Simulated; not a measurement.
# From C_LF back to trap density D_0

Model: MOS capacitor with interface traps: C-V stretch-out, conductance peak and subthreshold swing. Computed by a small Python program. Command: `OMP_NUM_THREADS=1 python calculate.py 3001391 3001392 out.jsonl mostraps inv`. One thread of a shared host (Intel(R) Xeon(R) Processor @ 2.30GHz), about 0.03 s of CPU time with the checks.

Energies at the interface are counted from the valence band. psi > 0 means bending towards depletion, so the surface potential is +psi. Boltzmann statistics, full ionisation, no quantum confinement. Traps are neutral when filled up to E_n, with a sharp (zero-temperature) occupation.

Inputs (values chosen for the exercise, modelled on germanium, with an insulator like SiO2):

| quantity | value | unit |
|---|---|---|
| gap E_g | 0.654 | eV |
| electron mass m_e | 0.216 | m_0 |
| valleys M_c | 4 | - |
| hole mass m_h | 0.342 | m_0 |
| dielectric constant eps_s | 16.2 | - |
| doping N | 3.1e+17 | cm^-3 |
| insulator constant eps_ox | 3.96 | - |
| insulator thickness t_ox | 19 | nm |
| work-function difference phi_ms | 0.39 | V |
| fixed charge N_f | 2.3e+11 | cm^-2 |
| neutrality level E_n | 0.239 | eV |
| band bending towards depletion psi | 0.15 | V |
| temperature T | 350 | K |

Substrate: p-type. Trap spectrum: flat.

Constants: m_0 = 9.1093837015e-31 kg; k_B = 1.380649e-23 J/K; h = 6.62607015e-34 J s; k_B = 8.617333262e-05 eV/K; eps_0 = 8.8541878128e-12 F/m; e = 1.602176634e-19 C.

Method:
- N_c = 2 M_c (2 pi m_e k_B T/h^2)^(3/2) and N_v = 2 (2 pi m_h k_B T/h^2)^(3/2), masses in units of m_0.
- n_i = sqrt(N_c N_v) exp(-E_g/2 k_B T); E_F = k_B T ln(N_v/N); phi_B = (k_B T/e) ln(N/n_i); L_D = sqrt(eps_s eps_0 k_B T/(e^2 N)); C_ox = eps_ox eps_0/t_ox.
- With u = psi/k_B T and r = (n_i/N)^2: F = sqrt(exp(-u) + u - 1 + r (exp(u) - u - 1)); Q_s = -sign(u) sqrt(2) eps_s eps_0 (k_B T/e) F/L_D; C_s = (eps_s eps_0/(sqrt(2) L_D)) |1 - exp(-u) + r (exp(u) - 1)|/F; at high frequency, below strong inversion, the terms in r are dropped.
- D(E) = D_0.
- E_F at the interface is E_s = E_F + psi; Q_it = -e int from E_n to E_s of D(E) dE; C_it = e D(E_s) (per volt); V_G = phi_ms + psi - (Q_s + Q_it + e N_f)/C_ox.
- C_LF = [1/C_ox + 1/(C_s + C_it)]^-1; C_HF = [1/C_ox + 1/C_s(HF)]^-1; high-low estimate D = [(1/C_LF - 1/C_ox)^-1 - (1/C_HF - 1/C_ox)^-1]/e; stretch-out |dV_G/d psi| = 1 + (C_s + C_it)/C_ox; swing factor at this bending (the subthreshold swing when psi lies between phi_B and 2 phi_B) S = ln(10) (k_B T/e)(1 + (C_s(HF) + C_it)/C_ox).

Problem. A run gave the result below. Find the trap density D_0, known to lie between 3.8e+11 and 8.2e+11 cm^-2 eV^-1.

C_LF = 0.1433497 microF/cm^2

Solution.

Each step takes the trial c = (a f_b - b f_a)/(f_b - f_a), f being the result less the target and a, b, c the logarithms of the listed values; c replaces end b, the old b replaces a if the sign of f changed, and otherwise f_a is halved.

Scan of the range:

| trap density D_0 (cm^-2 eV^-1) | C_LF (microF/cm^2) |
|---|---|
| 3.80e+11 | 0.141235 |
| 4.32e+11 | 0.141689 |
| 4.91e+11 | 0.142193 |
| 5.58e+11 | 0.142750 |
| 6.35e+11 | 0.143374 |
| 7.21e+11 | 0.144048 |
| 8.20e+11 | 0.144798 |

False position (Illinois rule, in the logarithm of the input) inside the bracket:

| step | end a | end b | trial | C_LF (microF/cm^2) |
|---|---|---|---|---|
| 1 | 5.58000e+11 | 6.35000e+11 | 6.31861e+11 | 0.143349 |
| 2 | 6.35000e+11 | 6.31861e+11 | 6.32005e+11 | 0.143350 |
| 3 | 6.35000e+11 | 6.32005e+11 | 6.32006e+11 | 0.143350 |
| 4 | 6.32005e+11 | 6.32006e+11 | 6.32006e+11 | 0.143350 |

C_LF rises at every point of a 13-point scan of the range (every second point is shown), so one value fits; it is bracketed by 5.58e11 and 6.35e11. Answer: trap density D_0 = 6.320e11 cm^-2 eV^-1.
